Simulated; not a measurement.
# Electron mobility of a polar semiconductor by Rode's iterative solution of the Boltzmann equation, step by step

A worked calculation. Computed by a small Python program that keeps every step. Command: `OMP_NUM_THREADS=1 python calculate.py 3022249 3022250 out.jsonl rode walk`. One thread of a shared host (Intel(R) Xeon(R) Processor @ 2.30GHz), about 0.01 s of CPU time with the checks. Intermediate numbers are printed to about 5 digits and carried at full precision; extremes and crossings named in words are read from the listed rows.

The distribution is f(E) + e F l(E) (-df/dE) cos(theta) for a weak field F, theta counted from the force; l(E) is a mean free path. Elastic processes enter by their momentum rate, polar optical phonons by out- and in-scattering terms. One valley only: where upper valleys lie close, measured mobilities are lower. The density n is prescribed, even where a narrow-gap material would have more intrinsic carriers.

Inputs (values chosen for the exercise, modelled on InP):
```
quantity                               value    unit
effective mass m                       0.078     m_0
non-parabolicity alpha                  0.87    1/eV
static permittivity eps_s               12.5       -
high-frequency permittivity eps_inf      9.6       -
density rho                             4810  kg/m^3
sound velocity v_l                      5270     m/s
acoustic deformation potential D_A       6.3      eV
optical phonon energy hbar w              43     meV
electron density n                   4.5e+15  1/cm^3
compensation ratio C                       0       -
temperature T                            300       K
grid points per phonon energy s            8       -
iteration cap                            200       -
```

Band: Kane. Elastic processes: acoustic, impurity.

Constants: k_B = 8.617333262e-05 eV/K; m_0 = 9.1093837015e-31 kg; e = 1.602176634e-19 C; hbar = 1.054571817e-34 J s; eps_0 = 8.8541878128e-12 F/m; k_B = 1.380649e-23 J/K; hbar = 6.582119569e-16 eV s.

## Fermi level and screening

Kane band: hbar^2 k^2/(2 m) = E (1 + alpha E), speed v = hbar k/(m (1 + 2 alpha E)), states per spin, volume and energy g(E) = m k (1 + 2 alpha E)/(2 pi^2 hbar^2); overlap factors are set to 1. Masses are multiplied by m_0 and all formulas are in SI units. The reduced Fermi level eta = E_F/(k_B T) solves n = 2 Z int g f dE with f = 1/(1 + exp(x - eta)) (Z = 1 unless valleys are given); screening length L_s = sqrt(eps_s eps_0 k_B T/(e^2 dn/deta)), dn/deta = 2 Z int g f (1 - f) dE. Integrals over x = E/(k_B T) use 160 Gauss-Legendre points in u = sqrt(x) from 0 to sqrt(max(eta, 0) + 32). N_I = n (1 + C)/(1 - C).

reduced Fermi level eta = -4.8796

screening length L_s = 63.077 nm

ionised impurity density N_I = 4.50e+15 1/cm^3

## Rates on one ladder of the grid

Phonon occupation N_q = 1/(exp(hbar w/(k_B T)) - 1). Acoustic deformation potential (elastic, equipartition, absorption and emission together): 1/tau = 2 pi k_B T D_A^2 g(E)/(hbar rho v_l^2). Singly charged impurities, momentum relaxation: 1/tau = N_I e^4 m (1 + 2 alpha E) Phi/(8 pi (eps_s eps_0)^2 hbar^3 k^3), with alpha = 0 for a parabolic band. Brooks-Herring: Phi = ln(1 + b) - b/(1 + b), b = 4 k^2 L_s^2. Polar optical, unscreened: W = e^2 w (1/eps_inf - 1/eps_s) m (1 + 2 alpha E') ln|(k + k')/(k - k')| / (4 pi eps_0 hbar^2 k), times N_q for absorption (E' = E + hbar w) and N_q + 1 for emission (E' = E - hbar w > 0), with alpha = 0 for a parabolic band; mean cosine of the angle <cos> = (k^2 + k'^2)/(2 k k') - 1/ln|(k + k')/(k - k')|. Energy grid E_j = (j + 1/2) hbar w/s, j = 0, 1, ..., up to (max(eta, 0) + 18) k_B T, so that E_j +/- hbar w are grid points; l = 0 beyond the grid; integrals are sums times the spacing. With f' = f(E'): out-scattering S_o = sum over absorption and emission of W (1 - f')/(1 - f); nu = sum of elastic rates; the in-scattering weights are c+ = W_abs <cos> (1 - f')/(1 - f) for E' = E + hbar w and c- likewise for emission.

Points j = s/2, s/2 + s, ... (the first seven rungs, or as many as the grid holds), rates in 1e12/s:
```
E (meV)      v (m/s)       nu     S_o      c+      c-
24.1875   3.2025e+05  0.44724   3.666  1.4816  0.0000
67.1875   5.0704e+05  0.33879  14.034  1.8695  4.2778
110.1875  6.1922e+05  0.40213  16.405  1.9988  7.0886
153.1875  6.9861e+05  0.48662  17.045  2.0659  8.2754
196.1875  7.5873e+05  0.57955  17.326  2.1099  8.9486
239.1875  8.0608e+05  0.67835  17.497  2.1435  9.4014
282.1875  8.4438e+05  0.78236  17.630  2.1716  9.7411
```

Points one phonon energy apart are coupled only to each other, so the grid falls into s independent ladders.

## The first two iterations on one ladder of the grid

Iteration: l_new(E) = [v(E) + c+ l(E + hbar w) + c- l(E - hbar w)]/(nu + S_o), from l = 0.

l after iteration 1 (nm): 77.855  35.278  36.843  39.849  42.374  44.349  45.860

l after iteration 2 (all rungs but the last shown) (nm): 90.562  63.243  56.462  62.233  67.516  71.676

In-scattering lengthens l on the lowest rung by 16.3 % and on the second by 79.3 % in this step.

## The whole iteration

mu = e sum g v l f (1 - f) / (3 k_B T sum g f) over the grid; stop when mu changes by less than 1e-8 of itself.

Course of the iteration:
```
iteration  mu (cm^2/(V s))  relative change
1                   2665.5       1.0000e+00
2                   3483.3       2.3478e-01
3                   3912.1       1.0959e-01
4                   4067.2       3.8135e-02
5                   4151.1       2.0211e-02
6                   4182.7       7.5656e-03
7                   4200.2       4.1570e-03
...                    ...              ...
19                  4213.6       5.3391e-07
20                  4213.6       2.1149e-07
21                  4213.6       1.2460e-07
22                  4213.6       4.9404e-08
23                  4213.6       2.9255e-08
24                  4213.6       1.1607e-08
25                  4213.6       6.9048e-09
```

mobility mu = 4213.6 cm^2/(V s)

iterations = 25

Converged in 25 iterations; mu rises at every step, from 2666 to 4214, since each step returns more of the forward-scattered current.

## Approximations against the iterative solution

Self-energy RTA: l = v/(nu + S_o), the first iteration. Momentum RTA: l = v/(nu + S_o - c+ v(E + hbar w)/v - c- v(E - hbar w)/v), listed only where the denominator is positive on the whole grid. The polar-only value solves the same system with nu = 0; the elastic value takes l = v/nu.

Mobilities:
```
method                              mu (cm^2/(V s))  deviation (%)
iterative solution                             4214            0.0
self-energy RTA                                2666          -36.7
momentum RTA                                   5534           31.3
polar phonons alone, exact                     4778           13.4
elastic processes alone                       51689         1126.7
Matthiessen's rule on the last two             4374            3.8
```

self-energy RTA mobility = 2665.5 cm^2/(V s)

polar-phonon mobility = 4778.1 cm^2/(V s)

elastic mobility = 51689 cm^2/(V s)

error of the self-energy RTA = -36.740 %

The self-energy RTA is 36.7 % low: it counts every polar event as a full loss of current, though forward events keep part of it. Here hbar w/k_B T = 1.66. Matthiessen's rule is 3.8 % high. The momentum RTA deviates by +31.3 %.

Checks made by the program: iterated mobility against a direct solution of the banded linear system (relative difference 6e-09).
